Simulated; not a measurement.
# From radius r back to time t

Model: diffusion-limited precipitation (Ham) of oxygen in silicon, with curvature and internal gettering. Computed by a small Python program. Command: `OMP_NUM_THREADS=1 python calculate.py 3023940 3023941 out.jsonl oxyprecip inv`. One thread of a shared host (Intel(R) Xeon(R) Processor @ 2.30GHz), about 0.04 s of CPU time with the checks.

N equal spheres grow from a supersaturated solution; each draws the steady flux of an isolated sphere, and the matrix concentration C falls as they grow.

Inputs (values chosen for the exercise, modelled on interstitial oxygen and iron in Czochralski silicon):
```
quantity,value,unit
oxygen concentration C0,5.6e+17,1/cm^3
solubility prefactor,9.7e+22,1/cm^3
solubility energy,1.52,eV
diffusion prefactor,0.12,cm^2/s
diffusion energy,2.52,eV
oxygen density in the precipitate C_p,4.6e+22,1/cm^3
interface energy gamma,0.4,J/m^2
precipitate density N,7.1e+09,1/cm^3
starting radius r0,5.5,nm
temperature T,1125,C
```

Constants: k_B = 8.617333262e-05 eV/K; k_B = 1.380649e-23 J/K.

Method:
- C* and D are prefactor x exp(-energy/(k_B T)); S = C0/C*; capillary length l = 2 gamma/(C_p k_B T); critical radius r_c = l/ln S (strain ignored).
- Temperatures in kelvin are T(C) + 273.15.
- dr/dt = D (C - C* exp(l/r))/(C_p r), C = C0 - (4 pi/3) N C_p (r^3 - r0^3), integrated adaptively (tolerance 1e-10); oxygen precipitated = C0 - C, its share of the excess = (C0 - C)/(C0 - C*).

Task: A run gave the result below. Find the time t, known to lie between 3.9 and 5.3 h.

radius r = 36.7331 nm

Result:

Each step takes the trial c = (a f_b - b f_a)/(f_b - f_a), f being the result less the target and a, b, c the logarithms of the listed values; c replaces end b, the old b replaces a if the sign of f changed, and otherwise f_a is halved.

Scan of the range:
```
time t (h),radius r (nm)
3.90,35.0676
4.10,35.8069
4.32,36.5851
4.55,37.3618
4.78,38.1031
5.04,38.9012
5.30,39.6595
```

False position (Illinois rule, in the logarithm of the input) inside the bracket:
```
step,end a,end b,trial,radius r (nm)
1,4.32000,4.55000,4.36291,36.7328
2,4.55000,4.36291,4.36300,36.7331
3,4.55000,4.36300,4.36300,36.7331
4,4.36300,4.36300,4.36300,36.7331
```

Radius r rises at every point of a 13-point scan of the range (every second point is shown), so one value fits; it is bracketed by 4.32 and 4.55. Answer: time t = 4.363 h.
